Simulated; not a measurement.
Sublimation growth of silicon carbide: vapour species, transport through an inert gas, growth rate and heat balance: one step, computed by a small program.

One-dimensional transport from source to seed; both surfaces are in equilibrium with SiC and carbon. Silicon is in excess in the vapour, so the carbon flux sets the growth. Molar volume of SiC 12.47 cm^3/mol; masses 28.09, 68.18 and 52.11 g/mol for Si, Si2C and SiC2.

Task: Transport and growth rate. log10(p_i/Pa) = A_i - B_i/T. D = D0 (T_m/273)^n (1e5/p) at the mean temperature T_m. Flux of species i: J_i = (p_source - p_seed)/(R_d + R_i), R_d = k_B T_m L/D, R_i = 2 sqrt(2 pi m_i k_B T_m)/alpha for the two surfaces. Growth rate = (J_Si2C + 2 J_SiC2) V_m/N_A. Excess silicon = (J_Si + 2 J_Si2C + J_SiC2)/(J_Si2C + 2 J_SiC2) - 1.

Inputs (values chosen for the exercise, of the order of those over SiC in contact with graphite):
```
quantity,value,unit
A(Si),12.82,-
B(Si),27520,K
A(Si2C),14.88,-
B(Si2C),34180,K
A(SiC2),15.13,-
B(SiC2),34090,K
seed temperature T,2450,K
source less seed temperature,130,K
gap L,0.69,cm
inert gas pressure p,1800,Pa
diffusivity at 273 K and 1e5 Pa,0.14,cm^2/s
temperature exponent of D,1.83,-
sticking coefficient alpha,1,-
boule length,3,cm
```

Constants: k_B = 1.380649e-23 J/K; u = 1.6605390666e-27 kg; N_A = 6.02214076e+23 1/mol.

Give: D; R_d/R_i for SiC2; fluxes; growth rate; excess silicon per SiC grown; time for the boule at this rate.

Result:

D = 452.55 cm^2/s

R_d/R_i for SiC2 = 19.266

fluxes (1/(cm^2 s)): Si 1.8863e+18, Si2C 6.1258e+17, SiC2 1.1876e+18

growth rate = 2.2272 mm/h

excess silicon per SiC grown = 0.43891

time for the boule at this rate = 13.470 h

Diffusion through the gas limits the rate. These fluxes carry 0.44 silicon atoms per SiC beyond what growth needs; they must escape or react with the walls, and the source is left rich in carbon.
